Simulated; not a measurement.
Worked calculation: quantum well in an electric field by finite differences. Values are carried at full precision from step to step, so a last printed digit may differ when a step is redone from the rounded ones.

Finite differences on points z_i at the centres of cells of width h: H_ii = (c/h^2)(1/m_(i-1/2) + 1/m_(i+1/2)) + V_i, H_(i,i+1) = -(c/h^2)/m_(i+1/2), where m_(i+1/2) is the mean of the masses at the two points (the end values are repeated outwards), psi = 0 on the points beyond both ends, c = hbar^2/2m0. The field adds e F (z - z0) with z0 the middle of the structure; 1 kV/cm = 1e-5 eV/angstrom.

Constants: hbar^2/2m0 = 3.80998211 eV angstrom^2.

Parameters, chosen for this exercise (near those of a GaAs well in AlAs, Gamma valley only: the X edge of AlAs, about 0.2 eV up, is left out; the results hold for these values, not for the real material): layers = ((52, 0.99, 0.152), (52, 0, 0.0659), (52, 0.99, 0.152)) (each layer: thickness in angstrom, band edge in eV, mass in m0); F = 270 kV/cm (field along z); h = 13 angstrom (cell width of the coarse grid); hf = 0.8125 angstrom (cell width of the fine grid).

## The coarse grid

List the points, the potential with the field, and the masses.

Grid:

| i | z (angstrom) | V (eV) | m (m0) |
|---|---|---|---|
| 1 | 6.5 | 0.7970 | 0.1520 |
| 2 | 19.5 | 0.8320 | 0.1520 |
| 3 | 32.5 | 0.8671 | 0.1520 |
| 4 | 45.5 | 0.9022 | 0.1520 |
| 5 | 58.5 | -0.0527 | 0.0659 |
| 6 | 71.5 | -0.0175 | 0.0659 |
| 7 | 84.5 | 0.0175 | 0.0659 |
| 8 | 97.5 | 0.0527 | 0.0659 |
| 9 | 110.5 | 1.0777 | 0.1520 |
| 10 | 123.5 | 1.1128 | 0.1520 |
| 11 | 136.5 | 1.1480 | 0.1520 |
| 12 | 149.5 | 1.1830 | 0.1520 |

## The tridiagonal Hamiltonian

Form the diagonal and the neighbouring elements; V in the grid already includes the field.

diagonal H_ii (eV): 1.0936  1.1287  1.1638  1.2575  0.4964  0.6666  0.7017  0.6017  1.4330  1.4095  1.4446  1.4797

H_(i,i+1) (eV): -0.1483  -0.1483  -0.1483  -0.2069  -0.3421  -0.3421  -0.3421  -0.2069  -0.1483  -0.1483  -0.1483

## Lowest levels on the coarse grid

Diagonalise the symmetric tridiagonal matrix; give the three lowest levels and the weights u_i^2 (sum 1) of the two lowest.

levels (eV): 0.0707  0.3381  0.7539

weights on the points:
```
             1      2      3      4      5      6      7      8      9     10     11     12
level 1  0.000  0.000  0.000  0.008  0.267  0.345  0.257  0.120  0.003  0.000  0.000  0.000
level 2  0.000  0.000  0.001  0.019  0.358  0.037  0.171  0.399  0.015  0.000  0.000  0.000
```

## Halving the cell width

The same with h, h/2, ..., h/32. The end points move with h, since psi vanishes half a cell beyond the structure. Richardson value (4 E(h/32) - E(h/16))/3.

Convergence:

| cell (angstrom) | points | E1 (eV) | E2 (eV) | E1 - finest (meV) |
|---|---|---|---|---|
| 13.0000 | 12 | 0.07069 | 0.33813 | -27.827 |
| 6.5000 | 24 | 0.08888 | 0.39719 | -9.638 |
| 3.2500 | 48 | 0.09585 | 0.41655 | -2.663 |
| 1.6250 | 96 | 0.09786 | 0.42176 | -0.654 |
| 0.8125 | 192 | 0.09838 | 0.42309 | -0.132 |
| 0.4062 | 384 | 0.09852 | 0.42343 | 0.000 |

Richardson values of E1, E2 (eV): 0.09856  0.42354

The coarse grid is 27.8 meV too low in E1. The last differences between rows shrink by a factor 4.0 (4 for a pure h^2 error, 2 for one linear in h).

## Positions and dipoles on the fine grid

With h sum psi^2 = 1: <z - z0> of three levels, |z_12| and |z_13|, the mass m1 from 1/m1 = <1|1/m|1>, and f_1j = (m1/c)(E_j - E_1) z_1j^2.

levels (eV): 0.0984  0.4231  0.9049

<z - z0> (angstrom): -2.9  0.7  -28.7

|z_12|, |z_13| (angstrom): 12.94  0.51

m1 = 0.0671 m0

f_12, f_13: 0.958  0.004

Parity is broken, so the 1-3 transition is allowed, with 0.0039 times the strength of 1-2. E2 - E1 = 324.7 meV, a wavelength of 3.8 micrometre (hc = 1239.841984 eV nm). Level 3 lies above the lowest point of the outer barriers, so it is a resonance or a state of the finite grid, and values that rest on it depend on the ends of the grid.

## Checks

- E1 at zero field on the grid h/32 against transfer matrices between the same hard ends, eV: both 0.1024.

Computed by a small Python program: `OMP_NUM_THREADS=1 python calculate.py 1251334 1251335 out.jsonl` (the numbers bound the seed that draws the inputs); one thread of a shared host (Intel(R) Xeon(R) Processor @ 2.30GHz), about 0.05 s for the whole set of steps.
